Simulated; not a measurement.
Inside a calculation. Model: current of a Schottky diode by thermionic-emission-diffusion theory, and its read-back from I-V-T and C-V data. Computed by a small Python program that keeps every step. Command: `OMP_NUM_THREADS=1 python calculate.py 3014831 3014832 out.jsonl schottky walk`. One thread of a shared host (Intel(R) Xeon(R) Processor @ 2.30GHz), about 0.01 s of CPU time with the checks. Intermediate numbers are printed to about 5 digits and carried at full precision; extremes and crossings named in words are read from the listed rows.

Full ionisation, no tunnelling, no recombination current. V is the voltage across the junction itself, forward positive.

Inputs (values chosen for the exercise, modelled on n-type Ga2O3): Richardson constant A* = 34.3 A/(cm^2 K^2); effective density of states at 300 K, N_c = 3.8e+18 1/cm^3; permittivity eps = 10.2; mobility mu = 100 cm^2/(V s); barrier without image force phi_0 (mean) = 1.36 eV; doping N = 2.8e+16 1/cm^3; series resistance R_s = 0.11 milliohm cm^2; junction voltage V = 0.5 V; temperature T = 350 K; standard deviation sigma = 79 meV; relative change of sigma^2 with bias, rho = 0.74 1/V.

Barrier: Gaussian spread of heights.

Constants: k_B = 8.617333262e-05 eV/K; e = 1.602176634e-19 C; eps_0 = 8.8541878128e-12 F/m.

## Barrier at the given bias

N_c(T) = N_c (T/300 K)^(3/2); V_bi = phi_0 - (k_B T/e) ln(N_c(T)/N); surface field F = sqrt(2 e N (V_bi - V - k_B T/e)/(eps eps_0)); image lowering d_phi = sqrt(e F/(4 pi eps eps_0)); effective barrier phi = phi_0 - d_phi - sigma^2 (1 - rho V)/(2 k_B T).

built-in voltage V_bi = 1.2049 V

surface field F = 81.875 kV/cm

image lowering = 33.998 meV

effective barrier phi = 1.2608 eV

## Current

Collection velocity v_R = A* T^2/(e N_c(T)); diffusion velocity v_D = mu F; J = e N_c(T) v_R/(1 + v_R/v_D) exp(-phi/k_B T) [exp(e V/k_B T) - 1]. Terminal voltage V + J R_s.

v_R = 5.4767e+06 cm/s

v_D = 8.1875e+06 cm/s

current density J = 2.7904e-05 A/cm^2

terminal voltage = 0.50000 V

v_D/v_R = 1.49: both steps matter.

## Read-back from the I-V curve

Ideality n = (e/k_B T)/(d ln J/dV) by a central difference of +/- 1 mV; J_0 = J exp(-e V/(n k_B T)); apparent barrier phi_IV = k_B T ln(A* T^2/J_0); a C-V plot gives phi_CV = phi_0, the mean without lowering.

ideality factor n = 1.1088

extrapolated J_0 = 8.9615e-12 A/cm^2

apparent barrier phi_IV = 1.2272 eV

phi_CV - phi_IV = 132.79 meV

n exceeds 1 because forward bias lowers the field, which weakens the image lowering and v_D, and narrows the spread of barriers.

## Temperature series and Richardson plot

A least-squares line of ln(J_0/T^2) against 1/(k_B T) gives a barrier (minus the slope) and a Richardson constant (exp of the intercept).

At the same junction voltage:
```
T (K)  1/k_B T (1/eV)       n  J_0 (A/cm^2)  phi_IV (eV)  ln(J_0/T^2)
200            58.023  1.1751    2.1644e-23       1.1430      -62.784
250            46.418  1.1416    3.2991e-18       1.1812      -51.296
300            38.682  1.1215    1.5950e-14       1.2076      -43.177
350            33.156  1.1088    8.9615e-12       1.2272      -37.154
400            29.011  1.1006    1.2103e-09       1.2426      -32.515
450            25.788  1.0957    6.0685e-08       1.2553      -28.836
```

barrier from the Richardson plot = 1.0535 eV

Richardson constant from the plot = 0.12807 A/(cm^2 K^2)

From 200 to 450 K n goes from 1.175 to 1.096 and phi_IV from 1.143 to 1.255 eV. The plot returns 1.053 eV against phi_0 = 1.36 and a constant 0.00373 times the true A*: a spread of barriers lets cold carriers pick the low patches, which bends the plot and lowers both numbers.

## Forward curve with series resistance

Terminal voltage V + J R_s; apparent ideality from neighbouring rows, (e/k_B T) dV_terminal/d ln J.

Forward curve; the last column belongs to the interval up to the next row:
```
V (V)  J (A/cm^2)  terminal voltage (V)  apparent n
0.286  4.5497e-08                0.2860      1.1039
0.397  1.2761e-06                0.3970      1.1072
0.509  3.6519e-05                0.5090      1.1116
0.620  1.0008e-03                0.6200      1.1182
0.731  2.6901e-02                0.7310      1.1295
0.842  7.0103e-01                0.8421      1.1678
0.953  1.7254e+01                0.9549      1.5881
1.060  3.3157e+02                1.0965           -
```

The resistance takes over where J R_s exceeds k_B T/e, at J = 274 A/cm^2; the apparent ideality climbs from 1.10 to 1.59, so barrier and n must be read below that current.

Checks made by the program: v_D = mu F against the drift-diffusion integral over the parabolic barrier, a ratio 2 y Dawson(y) with y^2 = (V_bi - V)/(k_B T/e) - 1 (relative difference 2e-02).
